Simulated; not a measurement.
Inside a calculation. Model: Ellingham lines: oxide stability, oxygen pressures, gas ratios and reactions at interfaces. Computed by a small Python program that keeps every step. Command: `OMP_NUM_THREADS=1 python calculate.py 3022248 3022249 out.jsonl elling walk`. One thread of a shared host (Intel(R) Xeon(R) Processor @ 2.30GHz), about 0.01 s of CPU time with the checks. Intermediate numbers are printed to about 6 digits and carried at full precision; extremes and crossings named in words are read from the listed rows.

dG = dH - T dS with constant dH and dS, pure solids at unit activity unless said otherwise, pressures in bar. The gas reaction is 2 H2 + O2 -> 2 H2O. Melting, changes of phase, lower oxides and carbides, which would bend or add lines, are left out.

Inputs (values chosen for the exercise, modelled on Cr2O3 (oxide 1) and SiO2 (oxide 2)):

| quantity | value | unit |
|---|---|---|
| dH of oxide 1 | -743.1 | kJ/mol O2 |
| dS of oxide 1 | -170 | J/(mol K) |
| dH of oxide 2 | -902.1 | kJ/mol O2 |
| dS of oxide 2 | -176 | J/(mol K) |
| dH of the gas reaction | -492 | kJ/mol O2 |
| dS of the gas reaction | -110 | J/(mol K) |
| metal atoms per O2 in oxide 1, n | 1.333333 | - |
| activity of metal 1 in an alloy | 0.00028 | - |
| temperature T | 1000 | K |
| gas ratio supplied, reducing over oxidising | 0.015 | - |
| dH of 2 C + O2 -> 2 CO | -223 | kJ/mol O2 |
| dS of 2 C + O2 -> 2 CO | 175 | J/(mol K) |

Reactions per mole of O2: 4/3 Cr + O2 -> oxide 1; Si + O2 -> oxide 2. Gas buffer: H2/H2O.

Constants: R = 8.314462618 J/(mol K).

## Free energies and dissociation pressures

dG = dH - T dS; metal and oxide coexist at log10 p(O2) = dG/(R T ln 10).

dG of oxide 1 = -573.1 kJ/mol O2

dG of oxide 2 = -726.1 kJ/mol O2

log10 p(O2) of oxide 1 = -29.9351

log10 p(O2) of oxide 2 = -37.9268

Oxide 2 lies lower, so its metal takes oxygen from the other oxide. Such pressures are far below any vacuum and are set only by buffers.

## Displacement at an interface

Metal 2 + oxide 1 -> metal 1 + oxide 2 has dG_x = dG_2 - dG_1 per mole of O2 moved. With metal 1 dissolved at activity a the reaction gains n R T ln a; it is at equilibrium for log10 a* = -dG_x/(n R T ln 10). The lines cross at T_x = (dH_2 - dH_1)/(dS_2 - dS_1).

dG_x, pure metals = -153 kJ/mol O2

dG_x at the activity a = -243.691 kJ/mol O2

log10 a* = 5.99381

Crossing temperature T_x: none between 300 and 2500 K

Metal 2 reduces oxide 1 at any activity of metal 1 up to 1, since a* is not below 1: an interlayer of oxide 2 grows. Compounds of the two metals and mixed oxides are left out and can change the verdict.

## The gas buffer

log10 p(O2) of the gas = dG_gas/(R T ln 10) - 2 log10(ratio); an oxide is in equilibrium with the ratio log10 r* = (dG_gas - dG_oxide)/(2 R T ln 10).

dG of the gas reaction = -382 kJ/mol O2

log10 p(O2) of the gas = -16.3054

log10 r* of oxide 1 = 4.99092

log10 r* of oxide 2 = 8.98679

The gas oxidises both metals. The window for selective oxidation is 4.00 decades of the ratio wide.

## Temperature at which the supplied gas reduces oxide 1; reduction by carbon

With r* the gas ratio in equilibrium with oxide 1 (a higher ratio reduces it), r* = ratio at T_r = (dH_gas - dH_1)/(dS_gas - dS_1 + 2 R ln ratio), given only if between 300 and 2500 K. Carbon reduces oxide 1 at 1 bar of CO above T_C = (dH_C - dH_1)/(dS_C - dS_1); log10 p(CO) at T = (dG_1 - dG_C)/(2 R T ln 10).

T_r: none between 300 and 2500 K

T_C = 1507.54 K

log10 p(CO) = -4.57305

The CO line falls with T because the reaction makes gas, while oxide lines rise, so they cross. Pumping CO down to 1e-6 bar lowers T_C to 905 K.

## The diagram

dG = dH - T dS for each reaction; the gas line is dG_gas - 2 R T ln(ratio), that is R T ln p(O2) of the supplied gas; the ratio in equilibrium with an oxide is log10 r* = (dG_gas - dG_oxide)/(2 R T ln 10).

Lines (kJ/mol O2):

| T (K) | oxide 1 | oxide 2 | supplied gas | log10 r* 1 | log10 r* 2 |
|---|---|---|---|---|---|
| 500 | -658.1 | -814.1 | -402.082 | 11.5489 | 19.6973 |
| 650 | -632.6 | -787.7 | -375.106 | 8.5221 | 14.7540 |
| 800 | -607.1 | -761.3 | -348.131 | 6.6304 | 11.6644 |
| 950 | -581.6 | -734.9 | -321.155 | 5.3361 | 9.5505 |
| 1100 | -556.1 | -708.5 | -294.180 | 4.3947 | 8.0131 |
| 1250 | -530.6 | -682.1 | -267.204 | 3.6793 | 6.8447 |
| 1400 | -505.1 | -655.7 | -240.229 | 3.1172 | 5.9267 |
| 1600 | -471.1 | -620.5 | -204.261 | 2.5317 | 4.9704 |

Oxide 1 is stable in the supplied gas at all these T. Oxide 2 is stable in the supplied gas at all these T. The gap of log10 r* between the oxides goes from 8.1 to 2.4 decades: it is the difference in dG over 2 R T ln 10.

Checks made by the program: the equilibrium ratio against the equilibrium constant of the reduction (relative difference below 1e-10).
